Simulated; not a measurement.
# Worked calculation: p-channel MOS with a buried SiGe layer: buried and surface channels

A small program, `OMP_NUM_THREADS=1 python calculate.py 2042143 2042144 out.jsonl`; Intel Xeon 2.30GHz, shared host, one thread, about 0.02 s. Printed values are rounded.

Gate, insulator, undoped silicon cap (tc), undoped SiGe layer (tw), n-type body with full ionisation. One permittivity for all semiconductor layers. u is the upward band bending at the top of the SiGe layer, where the buried holes p2 sit as a sheet; the surface holes p1 sit at the insulator. Each sheet is one two-dimensional band: p = D Vt ln(1 + exp(eta)), D = m m0 q/(pi hbar^2). E0 = Eg - Vt ln(Nc/Nd) is the height of the Fermi level above the valence edge in the neutral body. Cox = eps0 eox/tox.

Values chosen for this exercise; band and dielectric values close to those of silicon: temperature T = 200 K; band gap Eg = 1.1 eV; relative permittivity eps_r = 11.5; conduction-band density of states at T Nc = 1.5e19 cm^-3; relative permittivity of the gate insulator (close to silicon dioxide) eox = 3.9; insulator thickness tox = 1.7 nm; donor density of the body below the channel Nd = 5.2e17 cm^-3; flat-band voltage Vfb = 0.71 V; germanium fraction of the buried layer x = 0.53; valence-band offset per unit of x kv = 0.77 eV; silicon cap thickness tc = 2.5 nm; thickness of the SiGe layer tw = 5.2 nm; density-of-states mass of holes at the surface m1 = 0.47 m0; density-of-states mass of holes in the SiGe m2 = 0.26 m0; hole mobility at the surface u1 = 68 cm^2/(V s); hole mobility in the SiGe u2 = 150 cm^2/(V s); quantisation energy, taken equal in both channels Eq = 0.05 eV; gate voltage Vg = -0.34 V.

Constants: q = 1.602176634e-19 C, kB = 1.380649e-23 J/K, hbar = 1.054571817e-34 J s, m0 = 9.1093837015e-31 kg, Vt = kB T/q, eps0 = 8.8541878128e-14 F/cm where lengths are in cm. Results are converted to the units shown.

Range of the model: Fixed quantisation energies and sheet charges are rough: real levels rise with the field, and thin caps let the two channels merge.

## Starting value

u = 0.71 V.

u at the start = 0.71 V

## Iteration 1: new u

Depletion below the SiGe: u - Vt = q Nd W^2/(2 eps0 eps_r) + q Nd W tw/(eps0 eps_r); N_dep = Nd W; eta2 = (u + kv x - Eq - E0)/Vt; us = u + q (N_dep + p2) tc/(eps0 eps_r); eta1 = (us - Eq - E0)/Vt; Vg = Vfb - us - q (N_dep + p1 + p2)/Cox. Newton step u(new) = u - (Vg(u) - Vg)/s, s = dVg/du by central differences over 1e-6 V.

W = 36.27769 nm
N_dep = 1.886440e12 cm^-2
p2 = 3.201745e12 cm^-2
us = 0.9101551 V
p1 = 8.823792e7 cm^-2
Vg(u) = -0.6014988 V
s = -11.70106
u after iteration 1 = 0.6876517 V

## Iteration 2: new u

As before.

W = 35.61387 nm
N_dep = 1.851921e12 cm^-2
p2 = 1.508821e12 cm^-2
us = 0.8198540 V
p1 = 4.679210e5 cm^-2
Vg(u) = -0.3749366 V
s = -8.289070
u after iteration 2 = 0.6834369 V

## Course of the iteration

Stop when the step is below 1e-10 V, or after 40 iterations.

Course of the iteration:
```
iteration,u before the step (V),step (V)
1,0.71,-0.0223
2,0.6876517,-4.21e-3
3,0.6834369,-2.19e-4
4,0.6832179,-5.98e-7
5,0.6832173,-4.45e-12
```

Converged in 5 iterations.

## Hole sheets and mean mobility

converged u = 0.6832173 V

Depletion below the SiGe: u - Vt = q Nd W^2/(2 eps0 eps_r) + q Nd W tw/(eps0 eps_r); N_dep = Nd W; eta2 = (u + kv x - Eq - E0)/Vt; us = u + q (N_dep + p2) tc/(eps0 eps_r); eta1 = (us - Eq - E0)/Vt; Vg = Vfb - us - q (N_dep + p1 + p2)/Cox. Share p2/(p1 + p2); mean mobility (u1 p1 + u2 p2)/(p1 + p2); field in the cap q (N_dep + p2)/(eps0 eps_r).

p2 = 1.257711e12 cm^-2
p1 = 2.007524e5 cm^-2
share in the SiGe = 99.99998 %
mean mobility = 150.0000 cm^2/(V s)
field in the cap = 0.4882091 MV/cm
drop across the cap = 0.1220523 V

The drop across the cap is 0.299 of the offset kv x = 0.408 eV, so the surface is the shallower well for holes.
